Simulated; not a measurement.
What moves the results: six-band k.p model of the valence band of a wurtzite crystal. A value that a table varies takes the place of the one given here.

At k = 0: E1 = D1c + D2c + Te + Le (pure HH); E2, E3 = Le + u +/- sqrt(u^2 + 2 D3c^2), u = (D1c - D2c + Te)/2, D1c = Dcr, D2c = D3c = Dso/3. The weight of LH in state 2 is fL = (E2 - Le)^2/((E2 - Le)^2 + 2 D3c^2). Relative strengths of transitions to the conduction band: for E perpendicular to c (TE) 1/2, fL/2, (1 - fL)/2; for E along c (TM) 0, 1 - fL, fL, with one momentum element for both directions.

Strain of a c-plane layer: exx = eyy = e_par, ezz = -2 (C13/C33) e_par; Le = D1 ezz + D2 (exx + eyy), Te = D3 ezz + D4 (exx + eyy).

Conduction edge: Ec = (top of the unstrained valence band) + Eg + (a1 + D1) ezz + (a2 + D2)(exx + eyy).
Constants: kB = 8.617333262e-05 eV/K.

Values chosen for the exercise (near those of GaN; the results hold for these values, not for the real material): Dcr = 0.0188 eV (crystal-field splitting); Dso = 0.0177 eV (spin-orbit splitting); Eg = 3.498 eV (direct gap at Gamma from the top of the unstrained valence band); a1 = -5.14 eV (gap potential along c); a2 = -11.35 eV (gap potential in the plane); D1 = -3.87 eV; D2 = 4.54 eV; D3 = 8.21 eV; D4 = -4.26 eV; C13 = 111 GPa; C33 = 412 GPa; T = 300 K (temperature); e_par = -0.0147 (exx = eyy of a c-plane layer).

## Strain and the order of the valence edges

Edges from the unstrained top. Degree of polarisation (TE - TM)/(TE + TM), each state weighted by exp(E/kT) alone (equal densities of states).

Results:

| e_par (%) | E1 (meV) | E2 (meV) | E3 (meV) | fL | lowest transition (eV) | polarisation |
|---|---|---|---|---|---|---|
| -1.20 | 21.3 | 10.0 | -159.1 | 0.998 | 3.5818 | 0.994 |
| -0.90 | 16.0 | 4.7 | -125.7 | 0.996 | 3.5609 | 0.984 |
| -0.60 | 10.7 | -0.4 | -92.5 | 0.992 | 3.5399 | 0.944 |
| -0.30 | 5.3 | -5.2 | -59.5 | 0.976 | 3.5190 | 0.793 |
| 0.00 | 0.0 | -7.7 | -28.8 | 0.806 | 3.4980 | 0.341 |
| 0.30 | -5.3 | 11.2 | -19.6 | 0.080 | 3.4605 | -0.362 |
| 0.60 | -10.7 | 43.3 | -23.5 | 0.016 | 3.4021 | -0.804 |
| 0.90 | -16.0 | 76.5 | -28.5 | 0.006 | 3.3427 | -0.949 |
| 1.20 | -21.3 | 109.8 | -33.6 | 0.003 | 3.2830 | -0.986 |

E1 = E2 requires Dcr + Te = 0, which here falls at e_par = 0.15 %, inside the sweep: state 1 is on top for smaller e_par and state 2 beyond. The polarisation goes from +0.99 to -0.99 and changes sign between 0.00 and 0.30 %; the lowest transition moves by -124 meV per 1 % on average.

## Crystal field against spin-orbit coupling

No strain; Dcr is varied.

Results:

| Dcr (meV) | Dcr/Dso | E1 (meV) | E2 (meV) | E3 (meV) | E1 - E2 (meV) | E1 - E3 (meV) | fL |
|---|---|---|---|---|---|---|---|
| -47.2 | -2.67 | -41.3 | 1.3 | -54.4 | -42.6 | 13.1 | 0.023 |
| -23.6 | -1.33 | -17.7 | 2.2 | -31.7 | -19.9 | 14.0 | 0.065 |
| -11.8 | -0.67 | -5.9 | 3.3 | -21.0 | -9.2 | 15.1 | 0.136 |
| -5.9 | -0.33 | 0.0 | 4.3 | -16.1 | -4.3 | 16.1 | 0.211 |
| 0.0 | 0.00 | 5.9 | 5.9 | -11.8 | 0.0 | 17.7 | 0.333 |
| 5.9 | 0.33 | 11.8 | 8.3 | -8.3 | 3.5 | 20.1 | 0.500 |
| 11.8 | 0.67 | 17.7 | 11.8 | -5.9 | 5.9 | 23.6 | 0.667 |
| 23.6 | 1.33 | 29.5 | 21.0 | -3.3 | 8.5 | 32.8 | 0.864 |
| 47.2 | 2.67 | 53.1 | 42.9 | -1.6 | 10.2 | 54.7 | 0.964 |

At Dcr = 0 the cubic pattern returns: E1 = E2, E3 lies Dso = 17.7 meV lower and fL = 0.333 (1/3). For large positive Dcr, E1 - E2 tends to 2 Dso/3 = 11.8 meV (last row 10.2) and state 2 turns LH-like; for negative Dcr state 2 rises to the top and turns CH-like (98 % in the first row). In every row the two splittings add up to Dcr + Dso and multiply to (2/3) Dcr Dso.

## What each parameter does

Splittings at k = 0 under the strain, fL and the lowest transition. Each row changes one parameter from the base and keeps the others.

Results:

| case | E1 - E2 (meV) | E1 - E3 (meV) | fL | lowest transition (eV) |
|---|---|---|---|---|
| base | 11.46 | 215.32 | 0.9983 | 3.6007 |
| D4 = -5.112 eV | 11.50 | 240.33 | 0.9987 | 3.5757 |
| Dcr = 0.01504 eV | 11.45 | 211.56 | 0.9983 | 3.6007 |
| D2 = 5.448 eV | 11.46 | 215.32 | 0.9983 | 3.6007 |
| D1 = -3.096 eV | 11.46 | 215.32 | 0.9983 | 3.6007 |
| Dso = 0.02124 eV | 13.66 | 216.65 | 0.9976 | 3.6007 |
| e_par = -0.01176 | 11.38 | 177.34 | 0.9975 | 3.5802 |
| a1 = -4.112 eV | 11.46 | 215.32 | 0.9983 | 3.6088 |
| D3 = 6.568 eV | 11.43 | 202.33 | 0.9981 | 3.6137 |

The largest shifts from the base row, up to three for each result and ties (the steps differ in size, so this ranks the rows, not the parameters). E1 - E2 (meV): Dso +2.21, e_par -0.08, D4 +0.04; unchanged at the printed digits by D2, D1 and a1. E1 - E3 (meV): e_par -37.98, D4 +25.01, D3 -12.98; unchanged at the printed digits by D2, D1 and a1. fL: e_par -0.0009, Dso -0.0008, D4 +0.0003; unchanged at the printed digits by Dcr, D2, D1 and a1. lowest transition (eV): D4 -0.0250, e_par -0.0205, D3 +0.0130; unchanged at the printed digits by Dcr, D2, D1 and Dso. D1 and D2 shift all valence edges and the conduction edge alike, so they drop out of splittings and transitions.

Computed by a small Python program: `OMP_NUM_THREADS=1 python calculate.py 1080895 1080896 out.jsonl` (the numbers bound the seed that draws the inputs); one thread of a shared host (Intel(R) Xeon(R) Processor @ 2.30GHz), about 0.01 s for the whole set of steps.
